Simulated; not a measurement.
Competing polymorphs of an oxide film: bulk, surface, grain-boundary, dopant and field terms: one step, computed by a small program.

Phases: monoclinic m (reference), polar orthorhombic o, tetragonal t. Free energies per formula unit (f.u.); 1 J/m^2 x angstrom^3/nm = 6.241509 meV.

Task: A field. The polar phase gains -P E Omega (1 microcoulomb/cm^2 x MV/cm x angstrom^3 = 0.006241509 meV); the dielectric term -(1/2) eps_0 (eps - 1) E^2 Omega is left out. Where t lies below o, o is reached at E_up = [G(o) - G(t)]/(P Omega), else 0.

Inputs (values chosen for the exercise, of the order of those of hafnia and zirconia):

| quantity | value | unit |
|---|---|---|
| volume per formula unit Omega | 33.5 | angstrom^3 |
| temperature T | 900 | K |
| polarisation of o | 49 | microcoulomb/cm^2 |
| field E | 1.3 | MV/cm |

G(t) - G(o) = -15.58222 meV/f.u.

Give: gain P E Omega; G(t) - G(o) in the field; crossing field E_up.

Result:

gain P E Omega = 13.32 meV/f.u.

G(t) - G(o) in the field = -2.263 meV/f.u.

crossing field E_up = 1.521 MV/cm

Caution: this is an equilibrium ranking; real films often keep the phase that nucleates first on cooling from t.

Cost: the run behind this took 0.01 s of wall time on one thread of Intel Xeon at 2.3 GHz. The host was shared with other jobs, which can slow a run.
